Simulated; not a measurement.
Inside a calculation. Model: MOS capacitor with interface traps: C-V stretch-out, conductance peak and subthreshold swing. Computed by a small Python program that keeps every step. Command: `OMP_NUM_THREADS=1 python calculate.py 3025596 3025597 out.jsonl mostraps walk`. One thread of a shared host (Intel(R) Xeon(R) Processor @ 2.30GHz), about 0.01 s of CPU time with the checks. Intermediate numbers are printed to about 6 digits and carried at full precision; extremes and crossings named in words are read from the listed rows.

Energies at the interface are counted from the valence band. psi > 0 means bending towards depletion, so the surface potential is -psi. Boltzmann statistics, full ionisation, no quantum confinement. Traps are neutral when filled up to E_n, with a sharp (zero-temperature) occupation.

Inputs (values chosen for the exercise, modelled on InP, with an insulator like Al2O3): gap E_g = 1.37 eV; electron mass m_e = 0.0806 m_0; valleys M_c = 1; hole mass m_h = 0.589 m_0; dielectric constant eps_s = 12.9; doping N = 1.8e+16 cm^-3; insulator constant eps_ox = 9.18; insulator thickness t_ox = 4.6 nm; work-function difference phi_ms = 0.37 V; fixed charge N_f = 1e+12 cm^-2; trap density D_0 = 4.3e+12 cm^-2 eV^-1; neutrality level E_n = 0.845 eV; capture cross-section sigma = 9e-15 cm^2; band bending towards depletion psi = 0.56 V; temperature T = 200 K.

Substrate: n-type. Trap spectrum: flat.

Constants: m_0 = 9.1093837015e-31 kg; k_B = 1.380649e-23 J/K; h = 6.62607015e-34 J s; k_B = 8.617333262e-05 eV/K; eps_0 = 8.8541878128e-12 F/m; e = 1.602176634e-19 C.

## Substrate and insulator

N_c = 2 M_c (2 pi m_e k_B T/h^2)^(3/2) and N_v = 2 (2 pi m_h k_B T/h^2)^(3/2), masses in units of m_0. n_i = sqrt(N_c N_v) exp(-E_g/2 k_B T); E_F = E_g - k_B T ln(N_c/N); phi_B = (k_B T/e) ln(N/n_i); L_D = sqrt(eps_s eps_0 k_B T/(e^2 N)); C_ox = eps_ox eps_0/t_ox.

k_B T = 0.0172347 eV

n_i = 7.61259 cm^-3

bulk E_F = 1.32080 eV

phi_B = 0.610096 V

Debye length L_D = 26.1264 nm

C_ox = 1.76699 microF/cm^2

effective density of states of the majority band = 3.12563e+17 cm^-3

Caution: the bulk E_F lies within 3 k_B T of the majority band, where the dopants may be only partly ionised.

## Charges at the given band bending

With u = psi/k_B T and r = (n_i/N)^2: F = sqrt(exp(-u) + u - 1 + r (exp(u) - u - 1)); Q_s = +sign(u) sqrt(2) eps_s eps_0 (k_B T/e) F/L_D; C_s = (eps_s eps_0/(sqrt(2) L_D)) |1 - exp(-u) + r (exp(u) - 1)|/F; at high frequency, below strong inversion, the terms in r are dropped. D(E) = D_0. E_F at the interface is E_s = E_F - psi; Q_it = -e int from E_n to E_s of D(E) dE; C_it = e D(E_s) (per volt); V_G = phi_ms - psi - (Q_s + Q_it + e N_f)/C_ox.

E_s = 0.760805 eV

Q_s = 0.0597973 microC/cm^2

C_s = 0.0550858 microF/cm^2

C_s at high frequency = 0.0550858 microF/cm^2

D(E_s) = 4.30e+12 cm^-2 eV^-1

Q_it = 0.0580051 microC/cm^2

C_it = 0.688936 microF/cm^2

gate voltage V_G = -0.347341 V

The traps hold positive charge because E_s lies below E_n. Caution: traps deeper than about 24 k_B T and minority carriers reach equilibrium slowly or not at all, so the charges here are limits for very slow sweeps.

## Capacitances, high-low extraction and swing

C_LF = [1/C_ox + 1/(C_s + C_it)]^-1; C_HF = [1/C_ox + 1/C_s(HF)]^-1; high-low estimate D = [(1/C_LF - 1/C_ox)^-1 - (1/C_HF - 1/C_ox)^-1]/e; stretch-out |dV_G/d psi| = 1 + (C_s + C_it)/C_ox; swing factor at this bending (the subthreshold swing when psi lies between phi_B and 2 phi_B) S = ln(10) (k_B T/e)(1 + (C_s(HF) + C_it)/C_ox).

C_LF = 0.523565 microF/cm^2

C_HF = 0.0534204 microF/cm^2

high-low estimate of D = 4.30e+12 cm^-2 eV^-1

stretch-out = 1.42107

swing factor S = 56.3941 mV/decade

The traps add 15.47 mV/decade to the swing, whose thermal limit is 39.7; psi is below phi_B, so S is not yet the subthreshold swing of a transistor.

## Conductance peak

v = sqrt(3 k_B T/m) with the majority mass; surface density n_s = N exp(-psi/k_B T); tau = 1/(sigma v n_s); for a continuum of levels G_p/omega = C_it ln(1 + omega^2 tau^2)/(2 omega tau), which peaks at omega tau = 1.98, the frequency 1.98/(2 pi tau); potential fluctuations are left out.

v = 3.35896e+07 cm/s

n_s = 139.282 cm^-3

trap time constant = 23749.7 s

peak frequency = 1.32686e-05 Hz

peak of G_p/omega = 0.277208 microF/cm^2

The peak lies below 100 Hz: these traps are too slow for the usual window and need a higher temperature.

## The C-V curve with and without traps

C/C_ox = 1/(1 + C_ox/(C_s + C_it)) at low frequency; without traps C_it = Q_it = 0; the high-frequency column uses C_s(HF) alone.

Along the curve:
```
psi (V)   E_s (eV)   V_G (V)  V_G, no traps (V)  C_LF/C_ox  C_LF/C_ox, no traps  C_HF/C_ox  D (cm^-2 eV^-1)
-0.04310   1.36390   0.54252           0.340205   0.513159             0.399098   0.399098         4.30e+12
0.00862    1.31218   0.45089           0.268738   0.375307             0.174164   0.174164         4.30e+12
0.18300    1.13780   0.19179           0.077625   0.308582             0.053398   0.053398         4.30e+12
0.35600    0.96480  -0.05670          -0.103408   0.300383             0.037962   0.037962         4.30e+12
0.52900    0.79180  -0.30327          -0.282534   0.296764             0.031107   0.031107         4.30e+12
0.70200    0.61880  -0.54888          -0.460684   0.294606             0.027005   0.027005         4.30e+12
0.87400    0.44680  -0.79244          -0.637191   0.293139             0.024212   0.024212         4.30e+12
1.05000    0.27080  -1.04123          -0.817354   0.292032             0.022102   0.022101         4.30e+12
1.22000    0.10080  -1.28156          -0.991405   0.301312             0.039718   0.020513         4.30e+12
```

The same range of bending takes 1.824 V with traps and 1.332 V without: a stretch-out of 37.0 %. The minimum of C_LF/C_ox among these rows rises from 0.022 to 0.292. Fixed charge shifts both curves rigidly by -0.091 V, while the shift from trap charge changes sign where E_s passes E_n. Caution: with a gap of more than 50 k_B T deep traps and minority carriers reach equilibrium slowly or not at all, so this curve is a limit for very slow sweeps.

Checks made by the program: C_s against a finite difference of Q_s (relative difference below 1e-10); C_it against a finite difference of Q_it (relative difference below 1e-10).
